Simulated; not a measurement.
Inside a calculation. Model: photoconductance decay in a wafer: bulk and surface recombination modes, and iron detection by pair splitting. Computed by a small Python program that keeps every step. Command: `OMP_NUM_THREADS=1 python calculate.py 3110377 3110378 out.jsonl pcd walk`. One thread of a shared host (Intel(R) Xeon(R) Processor @ 2.30GHz), about 0.01 s of CPU time with the checks. Intermediate numbers are printed to about 6 digits and carried at full precision; extremes and crossings named in words are read from the listed rows.

Both faces of the wafer have the same S; injection is low and all coefficients are constant. x runs from -W/2 to W/2.

Inputs (values chosen for the exercise, modelled on p-type silicon): thickness W = 150 micrometre; diffusivity D = 25.9 cm^2/s; bulk lifetime tau_b without iron = 13 microsecond; surface recombination velocity S = 470 cm/s; absorption coefficient alpha = 450 1/cm; iron density [Fe] = 4.6e+11 1/cm^3; electron cross section of Fe_i = 6.2e-15 cm^2; effective electron cross section of FeB = 7.8e-16 cm^2; thermal velocity v_th = 1.1e+07 cm/s; boron density N_A = 2.4e+16 1/cm^3; storage temperature T = 293 K.

Constants: k_B = 8.617333262e-05 eV/K.

## Newton steps for the first mode

h = S W/(2 D). Solve f(b) = b sin b - h cos b = 0 from b = (pi/2) sqrt(h/(h + pi^2/4)), with f'(b) = (1 + h) sin b + b cos b; four steps.

h = 0.136100

Steps:
```
step         b  residual f(b)
0     0.359146   -1.18627e-03
1     0.360758    2.43566e-06
2     0.360755              0
3     0.360755              0
4     0.360755              0
```

## Decay rates of the even modes

Even modes cos(a x) obey b tan b = S W/(2 D) with b = a W/2, odd modes sin(a x) obey -b cot b = S W/(2 D); each decays at the rate 1/tau_b + D a^2.

The first four even modes: b, surface rate and decay time:
```
n      b_n  surface rate D a^2 (1/s)  decay time (microsecond)
0  0.36076               5.99242e+04               7.30742e+00
1  3.18431               4.66882e+06               2.10715e-01
2  6.30477               1.83027e+07               5.44080e-02
3  9.43920               4.10249e+07               2.43298e-02
```

## Effective lifetime

tau_eff is the decay time of the first mode. The surface time is 1/(D a^2) of that mode; shortcuts for it are W/(2 S), W^2/(pi^2 D) and their sum, whose error is sum/surface time - 1.

tau_eff = 7.30742 microsecond

surface time = 16.6877 microsecond

W/(2 S) = 15.9574 microsecond

W^2/(pi^2 D) = 0.880203 microsecond

error of the sum = 0.898295 %

tau_eff/tau_b = 0.562109

The surfaces are slow against diffusion, so W/(2 S) is the larger part. tau_eff is only 0.56 of tau_b, so it understates the bulk lifetime.

## Weights of the modes

Light from one face makes n(x, 0) proportional to exp(-alpha (x + W/2)). Only even modes carry the thickness average: weight c_n = [sin b/b] int n cos(a x) dx / (int cos^2(a x) dx x mean n), with int exp(-alpha (x + W/2)) cos(a x) dx = [alpha cos b (1 - E) + a sin b (1 + E)]/(alpha^2 + a^2), E = exp(-alpha W), and int cos^2 = W/2 + sin(2 b)/(2 a).

weights c_0 to c_5: [0.983271, 0.014554, 0.001581, 0.000360, 0.000120, 0.000051]

## The decay curve

Mean density = sum_n c_n exp(-t/tau_n) over 60 modes; the local decay time is -1/(d ln n/dt).

Decay:
```
t / (W^2/(pi^2 D))  t (microsecond)  mean density/start  local decay time (microsecond)
0.02                        0.01760            0.995653                         4.33900
0.05                        0.04401            0.989946                         4.81590
0.10                        0.08802            0.981406                         5.31620
0.20                        0.17604            0.966241                         5.94743
0.50                        0.44010            0.927603                         6.85807
1.00                        0.88020            0.871911                         7.24493
2.00                        1.76041            0.772771                         7.30632
```

The local decay time goes from 4.34 to 7.31 microsecond against tau_eff = 7.31. Early on higher modes speed the decay, so a fit must start late.

## Iron from pair splitting

Low-injection rates add: 1/tau = 1/tau_eff + v_th sigma [Fe], with sigma of FeB before and of Fe_i after the pairs are split; [Fe] = C (1/tau_after - 1/tau_before), C = 1/(v_th (sigma_i - sigma_FeB)); a 1 % change needs about [Fe] = 0.01 C/tau_eff. The value for FeB is an effective one that includes re-emission from its level.

lifetime with pairs = 7.10257 microsecond

lifetime after splitting = 5.94462 microsecond

factor C = 1.67729e+13 microsecond/cm^3

drop of the lifetime = 16.3032 %

[Fe] for a 1 % change at this tau_eff = 2.29533e+10 1/cm^3

The other recombination paths cancel in the difference of rates, but they set how large the change is: 16 % is easy to see.

## Pairs form again

Association time tau_a = 5.7e5 (T/N_A) exp(0.66 eV/(k_B T)) s with T in K and N_A in 1/cm^3 (an empirical form); the unpaired share is exp(-t/tau_a).

tau_a = 26.1085 min

time until 5 % have paired = 80.3514 s

time until 99 % have paired = 2.00390 h

Checks made by the program: Newton steps against bracketing (relative difference below 1e-10); sum of 400 weights (relative difference 2e-10).
